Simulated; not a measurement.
Repeaters on a long line.

k repeaters of size h (resistance R0/h, input and output capacitance h C0 each) cut the line into k parts: t = k [0.69 (R0/h)(c Lr/k + 2 h C0) + 0.38 r c (Lr/k)^2 + 0.69 r (Lr/k) h C0]. The best size is h = sqrt(R0 c/(r C0)) for any k. Switched capacitance c Lr + 2 k h C0.

Inputs (values chosen for the exercise): resistance of a unit repeater R0 = 5300 ohm; input capacitance of a unit repeater C0 = 0.14 fF; length of the long line Lr = 1500 um.

r = 3606.14 ohm/um
c = 0.127337 fF/um

The same in every row: best h = 1.156.

Result of one run:
```
t at best h (ps)  t at h/2 (ps)  capacitance at best h (fF)  capacitance at h/2 (fF)
2549                       2851                       471.7                    331.3
```

Which number of repeaters k gave this result: 310, 619, 867, 1238 or 1858?

k = 867.

The whole series:
```
k     t at best h (ps)  t at h/2 (ps)  capacitance at best h (fF)  capacitance at h/2 (fF)
1              3.938e5        3.941e5                       191.3                    191.2
93                5525           5827                       221.1                    206.1
186               3510           3812                       251.2                    221.1
310               2792           3094                       291.4                    241.2
464               2530           2832                       341.2                    266.1
619               2476           2778                       391.4                    291.2
867               2549           2851                       471.7                    331.3
1238              2793           3095                       591.8                    391.4
1858              3322           3624                       792.5                    491.8
```

The delay goes from 3.94e5 through a minimum of 2480 (at k = 619 among the rows listed) to 3320 ps; the continuous optimum is k = Lr sqrt(0.38 r c/(1.38 R0 C0)) = 619. At the best row, halving their size costs 12.2 % in delay and saves 25.6 % of the switched capacitance.

Numbers from a small program (`OMP_NUM_THREADS=1 python calculate.py 2100117 2100118 out.jsonl`; about 0.01 s on one thread of a shared Intel Xeon 2.30GHz).
